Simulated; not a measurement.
From acoustic rate back to temperature T: scattering rates of a carrier in a spherical band by Fermi's golden rule. Computed by a small Python program. Command: `OMP_NUM_THREADS=1 python calculate.py 3022118 3022119 out.jsonl scatter inv`. One thread of a shared host (Intel(R) Xeon(R) Processor @ 2.30GHz), about 0.01 s of CPU time with the checks.

For isotropic or elastic processes the rate listed is the momentum relaxation rate; for polar optical scattering the out-scattering rate W and the momentum rate W (1 - (k'/k) <cos>) differ. Transfer to upper valleys is left out, so total rates above their minima (about 0.3 eV in GaAs) are too low.

Inputs (values chosen for the exercise, for a model polar semiconductor):
```
quantity,value,unit
effective mass m,0.37,m_0
non-parabolicity alpha,0.08,1/eV
density rho,6060,kg/m^3
sound velocity v_l,9780,m/s
acoustic deformation potential D_A,11,eV
carrier energy E,18,meV
```

Crystal: polar. Band: Kane. Impurity formula: Brooks-Herring. Further scattering: none.

Constants: k_B = 1.380649e-23 J/K; e = 1.602176634e-19 C; hbar = 1.054571817e-34 J s; m_0 = 9.1093837015e-31 kg.

Method. Kane band: hbar^2 k^2/(2 m) = E (1 + alpha E), speed v = hbar k/(m (1 + 2 alpha E)), states per spin, volume and energy g(E) = m k (1 + 2 alpha E)/(2 pi^2 hbar^2); overlap factors are set to 1. Masses are multiplied by m_0 and all formulas are in SI units. Acoustic deformation potential (elastic, equipartition, absorption and emission together): 1/tau = 2 pi k_B T D_A^2 g(E)/(hbar rho v_l^2).

Question. A run gave the result below. Find the temperature T, known to lie between 120 and 290 K.

acoustic rate = 5.702329e+11 1/s

Answer.

Each step takes the trial c = (a f_b - b f_a)/(f_b - f_a), f being the result less the target and a, b, c the logarithms of the listed values; c replaces end b, the old b replaces a if the sign of f changed, and otherwise f_a is halved.

Scan of the range:
```
temperature T (K),acoustic rate (1/s)
120,3.40777e+11
139,3.94733e+11
161,4.57209e+11
187,5.31044e+11
216,6.13398e+11
250,7.09951e+11
290,8.23544e+11
```

False position (Illinois rule, in the logarithm of the input) inside the bracket:
```
step,end a,end b,trial,acoustic rate (1/s)
1,187.000,216.000,200.279,5.68755e+11
2,216.000,200.279,200.781,5.70180e+11
3,216.000,200.781,200.817,5.70282e+11
4,200.781,200.817,200.800,5.70233e+11
5,200.817,200.800,200.800,5.70233e+11
```

Acoustic rate rises at every point of a 13-point scan of the range (every second point is shown), so one value fits; it is bracketed by 187 and 216. The scan shows a pure power law with exponent 1.000, so scaling from any one row also gives the answer directly. Answer: temperature T = 200.8 K.
